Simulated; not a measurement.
Diffusion-limited precipitation (Ham) of oxygen in silicon, with curvature and internal gettering. From time constant tau back to precipitate density N. Computed by a small Python program. Command: `OMP_NUM_THREADS=1 python calculate.py 3009518 3009519 out.jsonl oxyprecip inv`. One thread of a shared host (Intel(R) Xeon(R) Processor @ 2.30GHz), about 0.02 s of CPU time with the checks.

N equal spheres grow from a supersaturated solution; each draws the steady flux of an isolated sphere, and the matrix concentration C falls as they grow.

Inputs (values chosen for the exercise, modelled on interstitial oxygen and iron in Czochralski silicon):
```
quantity,value,unit
oxygen concentration C0,9.3e+17,1/cm^3
solubility prefactor,1e+23,1/cm^3
solubility energy,1.52,eV
diffusion prefactor,0.11,cm^2/s
diffusion energy,2.52,eV
oxygen density in the precipitate C_p,4.6e+22,1/cm^3
interface energy gamma,0.56,J/m^2
starting radius r0,5.2,nm
temperature T,850,C
time t,1.7,h
```

Constants: k_B = 8.617333262e-05 eV/K; k_B = 1.380649e-23 J/K.

Method:
- C* and D are prefactor x exp(-energy/(k_B T)); S = C0/C*; capillary length l = 2 gamma/(C_p k_B T); critical radius r_c = l/ln S (strain ignored).
- Temperatures in kelvin are T(C) + 273.15.
- Final radius without curvature: r_f = (r0^3 + 3 (C0 - C*)/(4 pi N C_p))^(1/3); time constant tau = 1/(4 pi N D r_f). Early law: r^2 = r0^2 + 2 D t (C0 - C*)/C_p.

Task: A run gave the result below. Find the precipitate density N, known to lie between 3.1e+09 and 1e+10 1/cm^3.

time constant tau = 813.4543 h

Result:

Each step takes the trial c = (a f_b - b f_a)/(f_b - f_a), f being the result less the target and a, b, c the logarithms of the listed values; c replaces end b, the old b replaces a if the sign of f changed, and otherwise f_a is halved.

Scan of the range:
```
precipitate density N (1/cm^3),time constant tau (h)
3.10e+09,1142.09
3.77e+09,1002.40
4.58e+09,880.42
5.57e+09,772.73
6.77e+09,678.47
8.23e+09,595.64
1.00e+10,523.09
```

False position (Illinois rule, in the logarithm of the input) inside the bracket:
```
step,end a,end b,trial,time constant tau (h)
1,4.58000e+09,5.57000e+09,5.17266e+09,811.812
2,4.58000e+09,5.17266e+09,5.14331e+09,814.898
3,5.17266e+09,5.14331e+09,5.15701e+09,813.453
4,5.14331e+09,5.15701e+09,5.15700e+09,813.454
5,5.14331e+09,5.15700e+09,5.15700e+09,813.454
6,5.15700e+09,5.15700e+09,5.15700e+09,813.454
```

Time constant tau falls at every point of a 13-point scan of the range (every second point is shown), so one value fits; it is bracketed by 4.58e9 and 5.57e9. Answer: precipitate density N = 5.157e9 1/cm^3.
